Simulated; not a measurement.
Heavy doping: band filling, gap narrowing, band tails and the effective intrinsic density: one step, computed by a small program. Command: `OMP_NUM_THREADS=1 python calculate.py 3031195 3031196 out.jsonl gapnarrow walk`. One thread of a shared host (Intel(R) Xeon(R) Processor @ 2.30GHz), about 0.02 s of CPU time with the checks.

An n-type crystal above its Mott density, with all dopants ionised: n = N_D - N_A, ionised centres N_I = N_D + N_A. Valleys are taken as spherical with mass m_e.

Task: Band filling. n = M_c (1/(2 pi^2)) (m_e/(hbar^2/2m_0))^(3/2) int sqrt(E) f dE, f = 1/(1 + exp((E - E_F)/k_B T)); trapezoid rule in t = sqrt(E/k_B T), step 0.02 up to 12; E_F by bisection from the band edge. At T = 0, E_F = (hbar^2/2m_0) k_F^2/m_e; dn/dE_F uses f (1 - f)/k_B T in place of f.

Inputs (values chosen for the exercise, modelled on GaAs):
```
quantity,value,unit
gap E_g,1.45,eV
electron mass m_e,0.0661,m_0
valleys M_c,1,-
temperature T,300,K
```

Conduction band: parabolic.

n = 8.70e+18 cm^-3

k_F = 0.06362778 1/angstrom

Constants: k_B = 8.617333262e-05 eV/K; hbar^2/(2 m_0) = 3.80998212 eV angstrom^2.

Give: E_F above the band edge; E_F at T = 0; E_F/k_B T; dn/dE_F.

Result:

E_F above the band edge = 230.95 meV

E_F at T = 0 = 233.35 meV

E_F/k_B T = 8.9335

dn/dE_F = 5.5328e+19 cm^-3/eV
